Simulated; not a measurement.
# Photoconductance decay in a wafer: bulk and surface recombination modes, and iron detection by pair splitting, step by step

A worked calculation. Computed by a small Python program that keeps every step. Command: `OMP_NUM_THREADS=1 python calculate.py 3112013 3112014 out.jsonl pcd walk`. One thread of a shared host (Intel(R) Xeon(R) Processor @ 2.30GHz), about 0.01 s of CPU time with the checks. Intermediate numbers are printed to about 6 digits and carried at full precision; extremes and crossings named in words are read from the listed rows.

Both faces of the wafer have the same S; injection is low and all coefficients are constant. x runs from -W/2 to W/2.

Inputs (values chosen for the exercise, modelled on p-type silicon): thickness W = 775 micrometre; diffusivity D = 27.1 cm^2/s; bulk lifetime tau_b without iron = 860 microsecond; surface recombination velocity S = 1.7 cm/s; absorption coefficient alpha = 59 1/cm; iron density [Fe] = 6.7e+11 1/cm^3; electron cross section of Fe_i = 6.6e-15 cm^2; effective electron cross section of FeB = 4e-16 cm^2; thermal velocity v_th = 1.1e+07 cm/s; boron density N_A = 9.7e+14 1/cm^3; storage temperature T = 285 K.

Constants: k_B = 8.617333262e-05 eV/K.

## Newton steps for the first mode

h = S W/(2 D). Solve f(b) = b sin b - h cos b = 0 from b = (pi/2) sqrt(h/(h + pi^2/4)), with f'(b) = (1 + h) sin b + b cos b; four steps.

h = 0.00243081

Steps:
```
step          b  residual f(b)
0     0.0492790   -4.24241e-07
1     0.0492833    1.84911e-11
2     0.0492833              0
3     0.0492833              0
4     0.0492833              0
```

## Decay rates of the even modes

Even modes cos(a x) obey b tan b = S W/(2 D) with b = a W/2, odd modes sin(a x) obey -b cot b = S W/(2 D); each decays at the rate 1/tau_b + D a^2.

The first four even modes: b, surface rate and decay time:
```
n      b_n  surface rate D a^2 (1/s)  decay time (microsecond)
0  0.04928               4.38354e+01               8.28757e+02
1  3.14237               1.78213e+05               5.57489e+00
2  6.28357               7.12589e+05               1.40105e+00
3  9.42504               1.60322e+06               6.23294e-01
```

## Effective lifetime

tau_eff is the decay time of the first mode. The surface time is 1/(D a^2) of that mode; shortcuts for it are W/(2 S), W^2/(pi^2 D) and their sum, whose error is sum/surface time - 1.

tau_eff = 828.757 microsecond

surface time = 22812.6 microsecond

W/(2 S) = 22794.1 microsecond

W^2/(pi^2 D) = 22.4561 microsecond

error of the sum = 0.0174628 %

tau_eff/tau_b = 0.963671

The surfaces are slow against diffusion, so W/(2 S) is the larger part. tau_eff is within 3.6 % of tau_b.

## Weights of the modes

Light from one face makes n(x, 0) proportional to exp(-alpha (x + W/2)). Only even modes carry the thickness average: weight c_n = [sin b/b] int n cos(a x) dx / (int cos^2(a x) dx x mean n), with int exp(-alpha (x + W/2)) cos(a x) dx = [alpha cos b (1 - E) + a sin b (1 + E)]/(alpha^2 + a^2), E = exp(-alpha W), and int cos^2 = W/2 + sin(2 b)/(2 a).

weights c_0 to c_5: [0.999810, 0.000171, 0.000014, 0.000003, 0.000001, 0.000000]

## The decay curve

Mean density = sum_n c_n exp(-t/tau_n) over 60 modes; the local decay time is -1/(d ln n/dt).

Decay:
```
t / (W^2/(pi^2 D))  t (microsecond)  mean density/start  local decay time (microsecond)
0.02                         0.4491            0.999438                         802.804
0.05                         1.1228            0.998603                         808.373
0.10                         2.2456            0.997222                         813.533
0.20                         4.4912            0.994483                         819.201
0.50                        11.2281            0.986379                         825.941
1.00                        22.4561            0.973086                         828.375
2.00                        44.9122            0.947070                         828.750
```

The local decay time goes from 803 to 829 microsecond against tau_eff = 829. Higher modes matter little here.

## Iron from pair splitting

Low-injection rates add: 1/tau = 1/tau_eff + v_th sigma [Fe], with sigma of FeB before and of Fe_i after the pairs are split; [Fe] = C (1/tau_after - 1/tau_before), C = 1/(v_th (sigma_i - sigma_FeB)); a 1 % change needs about [Fe] = 0.01 C/tau_eff. The value for FeB is an effective one that includes re-emission from its level.

lifetime with pairs = 240.696 microsecond

lifetime after splitting = 20.0607 microsecond

factor C = 1.46628e+13 microsecond/cm^3

drop of the lifetime = 91.6655 %

[Fe] for a 1 % change at this tau_eff = 1.76925e+08 1/cm^3

The other recombination paths cancel in the difference of rates, but they set how large the change is: 92 % is easy to see.

## Pairs form again

Association time tau_a = 5.7e5 (T/N_A) exp(0.66 eV/(k_B T)) s with T in K and N_A in 1/cm^3 (an empirical form); the unpaired share is exp(-t/tau_a).

tau_a = 1308.77 min

time until 5 % have paired = 4027.86 s

time until 99 % have paired = 100.452 h

Checks made by the program: Newton steps against bracketing (relative difference below 1e-10); sum of 400 weights (relative difference below 1e-10).
